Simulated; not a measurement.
Six-band k.p model of the valence band of a wurtzite crystal: sweeps and comparisons. A value that a table varies takes the place of the one given here.

At k = 0: E1 = D1c + D2c + Te + Le (pure HH); E2, E3 = Le + u +/- sqrt(u^2 + 2 D3c^2), u = (D1c - D2c + Te)/2, D1c = Dcr, D2c = D3c = Dso/3. The weight of LH in state 2 is fL = (E2 - Le)^2/((E2 - Le)^2 + 2 D3c^2). Relative strengths of transitions to the conduction band: for E perpendicular to c (TE) 1/2, fL/2, (1 - fL)/2; for E along c (TM) 0, 1 - fL, fL, with one momentum element for both directions.

Strain of a c-plane layer: exx = eyy = e_par, ezz = -2 (C13/C33) e_par; Le = D1 ezz + D2 (exx + eyy), Te = D3 ezz + D4 (exx + eyy).

Conduction edge: Ec = (top of the unstrained valence band) + Eg + (a1 + D1) ezz + (a2 + D2)(exx + eyy).
Constants: kB = 8.617333262e-05 eV/K.

Inputs chosen for the exercise (near those of GaN; the results hold for these values, not for the real material):
```
symbol  value    unit  meaning
Dcr     0.0142   eV    crystal-field splitting
Dso     0.0172   eV    spin-orbit splitting
Eg      3.485    eV    direct gap at Gamma from the top of the unstrained valence band
a1      -5.06    eV    gap potential along c
a2      -11.03   eV    gap potential in the plane
D1      -3.55    eV
D2      4.71     eV
D3      8.09     eV
D4      -4.17    eV
C13     103      GPa
C33     402      GPa
T       200      K     temperature
e_par   -0.0013        exx = eyy of a c-plane layer
```

## Strain and the order of the valence edges

Edges from the unstrained top. Degree of polarisation (TE - TM)/(TE + TM), each state weighted by exp(E/kT) alone (equal densities of states).

Results:
```
e_par (%)  E1 (meV)  E2 (meV)  E3 (meV)     fL  lowest transition (eV)  polarisation
-1.20          15.0       3.9    -155.2  0.997                  3.5688         0.996
-0.90          11.2       0.3    -121.6  0.996                  3.5478         0.993
-0.60           7.5      -3.2     -88.1  0.991                  3.5269         0.977
-0.30           3.7      -6.3     -55.0  0.971                  3.5059         0.883
0.00            0.0      -6.6     -24.8  0.731                  3.4850         0.373
0.30           -3.7      15.9     -17.3  0.064                  3.4444        -0.569
0.60           -7.5      48.5     -19.9  0.014                  3.3872        -0.930
0.90          -11.2      81.8     -23.3  0.006                  3.3291        -0.987
1.20          -15.0     115.4     -26.9  0.003                  3.2709        -0.996
```

What can be read from the table?

E1 = E2 requires Dcr + Te = 0, which here falls at e_par = 0.11 %, inside the sweep: state 1 is on top for smaller e_par and state 2 beyond. The polarisation goes from +1.00 to -1.00 and changes sign between 0.00 and 0.30 %; the lowest transition moves by -124 meV per 1 % on average.

## Crystal field against spin-orbit coupling

No strain; Dcr is varied.

Results:
```
Dcr (meV)  Dcr/Dso  E1 (meV)  E2 (meV)  E3 (meV)  E1 - E2 (meV)  E1 - E3 (meV)     fL
-45.9        -2.67     -40.2       1.2     -52.9          -41.4           12.7  0.023
-22.9        -1.33     -17.2       2.1     -30.8          -19.3           13.6  0.065
-11.5        -0.67      -5.8       3.2     -20.4           -9.0           14.7  0.136
-5.7         -0.33       0.0       4.2     -15.6           -4.2           15.7  0.212
0.0           0.00       5.7       5.7     -11.5            0.0           17.2  0.333
5.7           0.33      11.4       8.1      -8.1            3.3           19.6  0.499
11.5          0.67      17.2      11.5      -5.7            5.7           23.0  0.668
22.9          1.33      28.6      20.4      -3.2            8.2           31.9  0.863
45.9          2.67      51.6      41.7      -1.6            9.9           53.2  0.964
```

What does this show?

At Dcr = 0 the cubic pattern returns: E1 = E2, E3 lies Dso = 17.2 meV lower and fL = 0.333 (1/3). For large positive Dcr, E1 - E2 tends to 2 Dso/3 = 11.5 meV (last row 9.9) and state 2 turns LH-like; for negative Dcr state 2 rises to the top and turns CH-like (98 % in the first row). In every row the two splittings add up to Dcr + Dso and multiply to (2/3) Dcr Dso.

## What each parameter does

Splittings at k = 0 under the strain, fL and the lowest transition. Each row changes one parameter from the base and keeps the others.

Results:
```
case              E1 - E2 (meV)  E1 - E3 (meV)      fL  lowest transition (eV)
base                       9.04          38.59  0.9180                  3.4941
D4 = -3.336 eV             8.85          36.61  0.9058                  3.4962
D2 = 3.768 eV              9.04          38.59  0.9180                  3.4941
a1 = -4.048 eV             9.04          38.59  0.9180                  3.4948
C13 = 82.4 GPa             8.95          37.60  0.9122                  3.4958
a2 = -13.236 eV            9.04          38.59  0.9180                  3.4998
Dso = 0.02064 eV          10.26          40.81  0.8854                  3.4941
e_par = -0.00104           8.75          35.64  0.8989                  3.4923
Dcr = 0.01136 eV           8.79          36.00  0.9016                  3.4941
```

How do the results move?

The largest shifts from the base row, up to three for each result and ties (the steps differ in size, so this ranks the rows, not the parameters). E1 - E2 (meV): Dso +1.22, e_par -0.30, Dcr -0.26; unchanged at the printed digits by D2, a1 and a2. E1 - E3 (meV): e_par -2.95, Dcr -2.58, Dso +2.22; unchanged at the printed digits by D2, a1 and a2. fL: Dso -0.0325, e_par -0.0191, Dcr -0.0164; unchanged at the printed digits by D2, a1 and a2. lowest transition (eV): a2 +0.0057, D4 +0.0022, e_par -0.0018, C13 +0.0018; unchanged at the printed digits by D2, Dso and Dcr. D1 and D2 shift all valence edges and the conduction edge alike, so they drop out of splittings and transitions.

A small program: `OMP_NUM_THREADS=1 python calculate.py 1080708 1080709 out.jsonl`; about 0.01 s, one thread, shared Intel(R) Xeon(R) Processor @ 2.30GHz.
